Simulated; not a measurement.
# Interface traps by the conductance method, one level: two studies

MOS capacitor on an n-type substrate; psi is the band bending, negative in depletion; only majority carriers are counted. The traps exchange electrons with the conduction band; their admittance lies in parallel with Cd, and that pair in series with Cox and Rs. w = 2 pi f.

Parameters, values chosen for the exercise; band and dielectric values close to those of silicon: temperature T = 250 K; relative permittivity eps_r = 11.7; donor density Nd = 2.4e17 cm^-3; equivalent oxide thickness EOT = 26 nm; band bending psi ps = -0.068 V; capture cross-section for electrons sn = 3.3e-16 cm^2; thermal velocity vth = 2.1e7 cm/s; density of the level Nt = 2.1e11 cm^-2; series resistance times area Rs = 0 ohm cm^2; occupation of the level at this bias ft = 0.38.

Constants: q = 1.602176634e-19 C, kB = 1.380649e-23 J/K, Vt = kB T/q, eps0 = 8.8541878128e-14 F/cm where lengths are in cm. Results are converted to the units shown.

Each table varies one quantity; the others keep the values above.

## Admittance against frequency

Cox = 3.9 eps0/EOT, LD = sqrt(eps0 eps_r Vt/(q Nd)), u = psi/Vt, Cd = (eps0 eps_r/(sqrt(2) LD)) |exp(u) - 1|/sqrt(exp(u) - u - 1); ns = Nd exp(u); tau = ft/(sn vth ns), Cit = q Nt ft (1 - ft)/Vt. With x = w tau: Gp/w = Cit x/(1 + x^2), Cp = Cd + Cit/(1 + x^2). Z = Rs + 1/(i w Cox) + 1/(Gp + i w Cp); the bridge reads 1/Z = Gm + i w Cm. Ignoring Rs: Gp/w = w Cox^2 Gm/[Gm^2 + w^2 (Cox - Cm)^2].

Result of one run:
```
f (Hz),x,Gp/w (nF/cm^2),Cp (nF/cm^2),Cm (nF/cm^2),Gm/w (nF/cm^2),extracted Gp/w (nF/cm^2)
2.2e6,0.07418,27.14,986.7,117.1,0.3818,27.14
```

What becomes of these results when the signal frequency f is changed from 2.2e6 to 9.4e5 Hz, all else the same?

Result of the changed run:
```
f (Hz),x,Gp/w (nF/cm^2),Cp (nF/cm^2),Cm (nF/cm^2),Gm/w (nF/cm^2),extracted Gp/w (nF/cm^2)
9.4e5,0.03169,11.65,988.4,117.1,0.1635,11.65
```

The whole series:
```
f (Hz),x,Gp/w (nF/cm^2),Cp (nF/cm^2),Cm (nF/cm^2),Gm/w (nF/cm^2),extracted Gp/w (nF/cm^2)
9.4e5,0.03169,11.65,988.4,117.1,0.1635,11.65
2.2e6,0.07418,27.14,986.7,117.1,0.3818,27.14
5.1e6,0.1720,61.45,978.2,117.0,0.8755,61.45
1.2e7,0.4046,127.9,937.0,116.6,1.944,127.9
2.7e7,0.9103,183.2,822.0,115.0,3.418,183.2
6.3e7,2.124,141.8,687.5,111.9,3.609,141.8
1.5e8,5.057,70.02,634.6,110.0,2.080,70.02
3.4e8,11.46,31.86,623.6,109.5,0.9804,31.86
7.9e8,26.64,13.79,621.3,109.4,0.4277,13.79
1.8e9,60.69,6.061,620.9,109.4,0.1882,6.061
```

Gp/w goes from 11.6 through a maximum of 183 (at f = 2.7e7 Hz among the rows listed) to 6.06 nF/cm^2; the exact peak is 184 nF/cm^2 at 2.97e7 Hz. Cp falls from 988 towards Cd = 621 nF/cm^2 as the traps cease to follow. Among the rows the measured Gm/w is largest at 6.3e7 Hz, above the peak of Gp/w, because Cox in series shortens the time constant.

## Sensitivity to the trap density

Same model as above.

At the peak frequency, f = 2.9659e7 Hz.

Result of one run:
```
Nt (cm^-2),Cit/Cox,Gp/w (nF/cm^2),Cm (nF/cm^2),Gm/w (nF/cm^2)
1.9e10,0.2507,16.65,109.9,0.4947
```

What becomes of these results when the density of the level Nt is changed from 1.9e10 to 3.2e11 cm^-2, all else the same?

Result of the changed run:
```
Nt (cm^-2),Cit/Cox,Gp/w (nF/cm^2),Cm (nF/cm^2),Gm/w (nF/cm^2)
3.2e11,4.222,280.3,116.9,4.309
```

The whole series:
```
Nt (cm^-2),Cit/Cox,Gp/w (nF/cm^2),Cm (nF/cm^2),Gm/w (nF/cm^2)
7.6e9,0.1003,6.658,109.6,0.2032
1.9e10,0.2507,16.65,109.9,0.4947
5e10,0.6596,43.80,110.8,1.211
1.3e11,1.715,113.9,112.8,2.624
3.2e11,4.222,280.3,116.9,4.309
8.2e11,10.82,718.4,123.1,4.723
2.1e12,27.70,1840,128.3,3.210
5.4e12,71.24,4731,131.0,1.591
```

Gp/w is proportional to Nt, while the reading Gm/w goes from 0.203 through a maximum of 4.72 (at Nt = 8.2e11 among the rows listed) to 1.59 nF/cm^2, as Nt^(0.97) between the first two rows and Nt^(-0.74) between the last two. Once Cit exceeds Cox the oxide limits the signal, and the extraction rests on the small difference Cox - Cm.

Computed by a small program: `OMP_NUM_THREADS=1 python calculate.py 2030097 2030098 out.jsonl`, one thread of a shared Intel Xeon 2.30GHz, about 0.01 s for the whole run.
